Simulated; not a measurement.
# From one set of inputs to another, one input at a time

Model: photoconductance decay in a wafer: bulk and surface recombination modes, and iron detection by pair splitting. Computed by a small Python program. Command: `OMP_NUM_THREADS=1 python calculate.py 3110729 3110730 out.jsonl pcd ladder`. One thread of a shared host (Intel(R) Xeon(R) Processor @ 2.30GHz), about 0.04 s of CPU time with the checks.

Both faces of the wafer have the same S; injection is low and all coefficients are constant. x runs from -W/2 to W/2.

The inputs printed are set A. Inputs not listed in the table keep their values of set A, so the rows need not describe a real material.

Inputs (values chosen for the exercise, modelled on p-type silicon):

| quantity | value | unit |
|---|---|---|
| thickness W | 725 | micrometre |
| diffusivity D | 25.7 | cm^2/s |
| bulk lifetime tau_b without iron | 78 | microsecond |
| surface recombination velocity S | 1200 | cm/s |
| iron density [Fe] | 9.6e+10 | 1/cm^3 |
| electron cross section of Fe_i | 4.9e-15 | cm^2 |
| effective electron cross section of FeB | 2.5e-16 | cm^2 |
| thermal velocity v_th | 1.1e+07 | cm/s |

Method:
- Even modes cos(a x) obey b tan b = S W/(2 D) with b = a W/2, odd modes sin(a x) obey -b cot b = S W/(2 D); each decays at the rate 1/tau_b + D a^2.
- tau_eff is the decay time of the first mode. The surface time is 1/(D a^2) of that mode; shortcuts for it are W/(2 S), W^2/(pi^2 D) and their sum, whose error is sum/surface time - 1.
- Low-injection rates add: 1/tau = 1/tau_eff + v_th sigma [Fe], with sigma of FeB before and of Fe_i after the pairs are split; [Fe] = C (1/tau_after - 1/tau_before), C = 1/(v_th (sigma_i - sigma_FeB)); a 1 % change needs about [Fe] = 0.01 C/tau_eff. The value for FeB is an effective one that includes re-emission from its level.

Each row keeps all changes above it:

| input moved | from | to | tau_eff (microsecond) | surface time (microsecond) | lifetime after splitting (microsecond) |
|---|---|---|---|---|---|
| set A | - | - | 29.936 | 48.582 | 25.921 |
| effective electron cross section of FeB (cm^2) | 2.5e-16 | 5.6e-16 | 29.936 | 48.582 | 25.921 |
| thickness W (micrometre) | 725 | 300 | 12.954 | 15.534 | 12.140 |
| surface recombination velocity S (cm/s) | 1200 | 2500 | 8.168 | 9.124 | 7.837 |
| bulk lifetime tau_b without iron (microsecond) | 78 | 830 | 9.025 | 9.124 | 8.622 |
| iron density [Fe] (1/cm^3) | 9.6e+10 | 2.5e+11 | 9.025 | 9.124 | 8.046 |
| diffusivity D (cm^2/s) | 25.7 | 29.3 | 8.633 | 8.724 | 7.733 |

tau_eff goes from 29.9 to 8.63, a factor 0.288 in all. The largest single move comes from thickness W (a factor 0.433), and bulk lifetime tau_b without iron works against it (a factor 1.10). Surface time goes from 48.6 to 8.72, a factor 0.180 in all. The largest single move comes from thickness W (a factor 0.320). Lifetime after splitting goes from 25.9 to 7.73, a factor 0.298 in all. The largest single move comes from thickness W (a factor 0.468), and bulk lifetime tau_b without iron works against it (a factor 1.10). The single moves hold for this order of the switches; the total does not depend on the order.

Extremes, crossings and ranges named in words are read from the listed rows.
